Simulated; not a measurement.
Diffusion-limited precipitation (Ham) of oxygen in silicon, with curvature and internal gettering: one step, computed by a small program. Command: `OMP_NUM_THREADS=1 python calculate.py 3021925 3021926 out.jsonl oxyprecip walk`. One thread of a shared host (Intel(R) Xeon(R) Processor @ 2.30GHz), about 0.02 s of CPU time with the checks.

N equal spheres grow from a supersaturated solution; each draws the steady flux of an isolated sphere, and the matrix concentration C falls as they grow.

Task: Ham scales. Final radius without curvature: r_f = (r0^3 + 3 (C0 - C*)/(4 pi N C_p))^(1/3); time constant tau = 1/(4 pi N D r_f). Early law: r^2 = r0^2 + 2 D t (C0 - C*)/C_p.

Inputs (values chosen for the exercise, modelled on interstitial oxygen and iron in Czochralski silicon):
```
quantity,value,unit
oxygen concentration C0,1e+18,1/cm^3
oxygen density in the precipitate C_p,4.6e+22,1/cm^3
precipitate density N,1.9e+10,1/cm^3
starting radius r0,5,nm
temperature T,1075,C
time t,13,h
```

solubility C* = 1.903087e+17 1/cm^3

diffusivity D = 4.399942e-11 cm^2/s

Give: final radius r_f; time constant tau; radius from the early law.

Result:

final radius r_f = 60.49 nm

time constant tau = 4.372 h

radius from the early law = 85.29 nm

The early law passes the final radius, so it has ceased to apply at this time.
